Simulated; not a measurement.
Non-radiative capture by multiphonon emission, one effective mode. Which input was changed? Computed by a small Python program. Command: `OMP_NUM_THREADS=1 python calculate.py 3010128 3010129 out.jsonl capture which`. One thread of a shared host (Intel(R) Xeon(R) Processor @ 2.30GHz), about 0.2 s of CPU time with the checks.

The initial state (free carrier plus empty centre) lies dE above the final state; both have the same frequency and are displaced by dQ.

Inputs (values chosen for the exercise, with mass, screening and phonons like those of InP): energy released dE = 0.507 eV; phonon energy hbar omega = 25.7 meV; Huang-Rhys factor S = 2.75; electron-phonon coupling W = 0.0047 eV/(u^(1/2) angstrom); cell volume V = 2210 angstrom^3; degeneracy g = 4; broadening b = 19 meV; carrier mass m = 0.595 m_0; dielectric constant eps = 12.4; temperature T = 77 K; defect density N_t = 1e+14 cm^-3.

Centre: attractive.

Constants: hbar^2/u = 4.18015928e-03 eV angstrom^2; k_B = 8.617333262e-05 eV/K; hbar = 6.582119569e-16 eV s; Ry = 13.605693123 eV; k_B = 1.380649e-23 J/K; m_0 = 9.1093837015e-31 kg.

Method:
- dQ = sqrt(2 S (hbar^2/u)/hbar omega); relaxation energy lambda = S hbar omega; phonons needed P = dE/hbar omega; classical barrier E_b = (dE - lambda)^2/(4 lambda); occupation n = 1/(exp(hbar omega/k_B T) - 1).
- Huang-Rhys weight for a net emission of p phonons: L_p = exp(-S (2n + 1)) ((n + 1)/n)^(p/2) I_p(2 S sqrt(n (n + 1))), I_p the modified Bessel function.
- M_p = sum_m w_m <m_i|Q|(m + p)_f>^2 with Q counted from the final minimum and Boltzmann weights w_m for m = 0..24; <m_i|Q|k_f> = sqrt((hbar^2/u)/(2 hbar omega)) [sqrt(k) <m|k-1> + sqrt(k+1) <m|k+1>], with overlaps of oscillators displaced by d = sqrt(2 S) summed on 1500 points from -16 to 16 + d.
- The delta function is a Gaussian of standard deviation b at dE - p hbar omega.
- C_0 = V (2 pi/hbar) g W^2 sum_p M_p Gaussian_p. The sum runs over the seven p from round(P) - 3 to round(P) + 3; 1 angstrom^3 = 1e-24 cm^3.
- Sommerfeld factor of an attractive centre: s(k) = 2 pi nu/(1 - exp(-2 pi nu)), nu = sqrt(Ry*/E), Ry* = Ry m/eps^2, averaged over (2/sqrt(pi)) sqrt(x) exp(-x) dx with x = E/k_B T = t^2 (trapezoid, t to 6 in steps of 0.01).
- C = s C_0; v = sqrt(3 k_B T/m); sigma = C/v; tau = 1/(C N_t).

Problem. One of these inputs alone was changed, within the range given: temperature T (50 to 154); carrier mass m (0.2975 to 1.19); dielectric constant eps (6.2 to 24.8); defect density N_t (5e+13 to 2e+14). Which one, and to what value?

Results:
```
run     Sommerfeld factor s  capture time (s)  cross-section sigma (cm^2)
before             19.97092          4.849665                2.688089e-22
after              21.88828          5.165579                2.766003e-22
```

Solution.

Each candidate set to reproduce Sommerfeld factor s, and what it then gives:
```
candidate                   range searched  value needed  capture time (s)  cross-section sigma (cm^2)
temperature T (K)                50 to 154         64.10            5.1656                  2.7660e-22
carrier mass m (m_0)        0.2975 to 1.19        0.7147            4.4248                  3.2290e-22
dielectric constant eps        6.2 to 24.8         11.31            4.4248                  2.9462e-22
defect density N_t (cm^-3)  5e+13 to 2e+14     no effect                 -                           -
```

Only temperature T fits every result: it went from 77 to 64.1 K. The next best candidate, dielectric constant eps, misses one result by 14 %.

Caution: the largest term is not the one nearest energy conservation, so C_0 depends strongly on the broadening b.
